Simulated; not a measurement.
Worked calculation: electron mobility of a polar semiconductor by Rode's iterative solution of the Boltzmann equation. Computed by a small Python program that keeps every step. Command: `OMP_NUM_THREADS=1 python calculate.py 3023072 3023073 out.jsonl rode walk`. One thread of a shared host (Intel(R) Xeon(R) Processor @ 2.30GHz), about 0.01 s of CPU time with the checks. Intermediate numbers are printed to about 6 digits and carried at full precision; extremes and crossings named in words are read from the listed rows.

The distribution is f(E) + e F l(E) (-df/dE) cos(theta) for a weak field F, theta counted from the force; l(E) is a mean free path. Elastic processes enter by their momentum rate, polar optical phonons by out- and in-scattering terms. One valley only: where upper valleys lie close, measured mobilities are lower. The density n is prescribed, even where a narrow-gap material would have more intrinsic carriers.

Inputs (values chosen for the exercise, modelled on ZnO):

| quantity | value | unit |
|---|---|---|
| effective mass m | 0.278 | m_0 |
| static permittivity eps_s | 8.1 | - |
| high-frequency permittivity eps_inf | 3.7 | - |
| density rho | 5610 | kg/m^3 |
| sound velocity v_l | 6400 | m/s |
| acoustic deformation potential D_A | 8.4 | eV |
| optical phonon energy hbar w | 72.5 | meV |
| electron density n | 1.3e+18 | 1/cm^3 |
| compensation ratio C | 0 | - |
| temperature T | 300 | K |
| grid points per phonon energy s | 8 | - |
| iteration cap | 200 | - |

Band: parabolic. Elastic processes: acoustic, impurity.

Constants: k_B = 8.617333262e-05 eV/K; m_0 = 9.1093837015e-31 kg; e = 1.602176634e-19 C; hbar = 1.054571817e-34 J s; eps_0 = 8.8541878128e-12 F/m; k_B = 1.380649e-23 J/K; hbar = 6.582119569e-16 eV s.

## Fermi level and screening

Parabolic band: E = hbar^2 k^2/(2 m), speed v = hbar k/m, states per spin, volume and energy g(E) = m k/(2 pi^2 hbar^2). Masses are multiplied by m_0 and all formulas are in SI units. The reduced Fermi level eta = E_F/(k_B T) solves n = 2 Z int g f dE with f = 1/(1 + exp(x - eta)) (Z = 1 unless valleys are given); screening length L_s = sqrt(eps_s eps_0 k_B T/(e^2 dn/deta)), dn/deta = 2 Z int g f (1 - f) dE. Integrals over x = E/(k_B T) use 160 Gauss-Legendre points in u = sqrt(x) from 0 to sqrt(max(eta, 0) + 32). N_I = n (1 + C)/(1 - C).

reduced Fermi level eta = -0.915723

screening length L_s = 3.16279 nm

ionised impurity density N_I = 1.30e+18 1/cm^3

## Rates on one ladder of the grid

Phonon occupation N_q = 1/(exp(hbar w/(k_B T)) - 1). Acoustic deformation potential (elastic, equipartition, absorption and emission together): 1/tau = 2 pi k_B T D_A^2 g(E)/(hbar rho v_l^2). Singly charged impurities, momentum relaxation: 1/tau = N_I e^4 m (1 + 2 alpha E) Phi/(8 pi (eps_s eps_0)^2 hbar^3 k^3), with alpha = 0 for a parabolic band. Brooks-Herring: Phi = ln(1 + b) - b/(1 + b), b = 4 k^2 L_s^2. Polar optical, unscreened: W = e^2 w (1/eps_inf - 1/eps_s) m (1 + 2 alpha E') ln|(k + k')/(k - k')| / (4 pi eps_0 hbar^2 k), times N_q for absorption (E' = E + hbar w) and N_q + 1 for emission (E' = E - hbar w > 0), with alpha = 0 for a parabolic band; mean cosine of the angle <cos> = (k^2 + k'^2)/(2 k k') - 1/ln|(k + k')/(k - k')|. Energy grid E_j = (j + 1/2) hbar w/s, j = 0, 1, ..., up to (max(eta, 0) + 18) k_B T, so that E_j +/- hbar w are grid points; l = 0 beyond the grid; integrals are sums times the spacing. With f' = f(E'): out-scattering S_o = sum over absorption and emission of W (1 - f')/(1 - f); nu = sum of elastic rates; the in-scattering weights are c+ = W_abs <cos> (1 - f')/(1 - f) for E' = E + hbar w and c- likewise for emission.

Points j = s/2, s/2 + s, ... (the first seven rungs, or as many as the grid holds), rates in 1e12/s:

| E (meV) | v (m/s) | nu | S_o | c+ | c- |
|---|---|---|---|---|---|
| 40.781 | 227161 | 15.6380 | 14.988 | 6.17480 | 0.000 |
| 113.281 | 378601 | 6.9103 | 140.673 | 7.01559 | 52.733 |
| 185.781 | 484846 | 5.3593 | 173.721 | 7.20940 | 89.643 |
| 258.281 | 571676 | 4.9328 | 175.656 | 7.20084 | 100.938 |
| 330.781 | 646955 | 4.8564 | 172.653 | 7.12001 | 105.097 |
| 403.281 | 714344 | 4.9223 | 168.618 | 7.01363 | 106.510 |

Points one phonon energy apart are coupled only to each other, so the grid falls into s independent ladders.

## The first two iterations on one ladder of the grid

Iteration: l_new(E) = [v(E) + c+ l(E + hbar w) + c- l(E - hbar w)]/(nu + S_o), from l = 0.

l after iteration 1 (nm): 7.41729  2.56534  2.70743  3.16562  3.64462  4.11630

l after iteration 2 (all rungs but the last shown) (nm): 7.93451  5.34431  4.11901  4.82422  5.68398

In-scattering lengthens l on the lowest rung by 7.0 % and on the second by 108.3 % in this step.

## The whole iteration

mu = e sum g v l f (1 - f) / (3 k_B T sum g f) over the grid; stop when mu changes by less than 1e-8 of itself.

Course of the iteration:

| iteration | mu (cm^2/(V s)) | relative change |
|---|---|---|
| 1 | 146.648 | 1.00000e+00 |
| 2 | 166.522 | 1.19350e-01 |
| 3 | 179.212 | 7.08122e-02 |
| 4 | 181.226 | 1.11117e-02 |
| 5 | 182.669 | 7.89949e-03 |
| 6 | 182.897 | 1.24692e-03 |
| 7 | 183.074 | 9.68021e-04 |
| ... | ... | ... |
| 12 | 183.131 | 2.42671e-06 |
| 13 | 183.132 | 2.19043e-06 |
| 14 | 183.132 | 3.20726e-07 |
| 15 | 183.132 | 2.98588e-07 |
| 16 | 183.132 | 4.31546e-08 |
| 17 | 183.132 | 4.11882e-08 |
| 18 | 183.132 | 5.89026e-09 |

mobility mu = 183.132 cm^2/(V s)

iterations = 18

Converged in 18 iterations; mu rises at every step, from 146.6 to 183.1, since each step returns more of the forward-scattered current.

## Approximations against the iterative solution

Self-energy RTA: l = v/(nu + S_o), the first iteration. Momentum RTA: l = v/(nu + S_o - c+ v(E + hbar w)/v - c- v(E - hbar w)/v), listed only where the denominator is positive on the whole grid. The polar-only value solves the same system with nu = 0; the elastic value takes l = v/nu.

Mobilities:

| method | mu (cm^2/(V s)) | deviation (%) |
|---|---|---|
| iterative solution | 183.132 | 0.000 |
| self-energy RTA | 146.648 | -19.922 |
| momentum RTA | 220.465 | 20.386 |
| polar phonons alone, exact | 387.619 | 111.661 |
| elastic processes alone | 586.461 | 220.239 |
| Matthiessen's rule on the last two | 233.372 | 27.434 |

self-energy RTA mobility = 146.648 cm^2/(V s)

polar-phonon mobility = 387.619 cm^2/(V s)

elastic mobility = 586.461 cm^2/(V s)

error of the self-energy RTA = -19.9224 %

The self-energy RTA is 19.9 % low: it counts every polar event as a full loss of current. Here hbar w/k_B T = 2.80. Matthiessen's rule is 27.4 % high. The momentum RTA deviates by +20.4 %.

Checks made by the program: iterated mobility against a direct solution of the banded linear system (relative difference 8e-09).
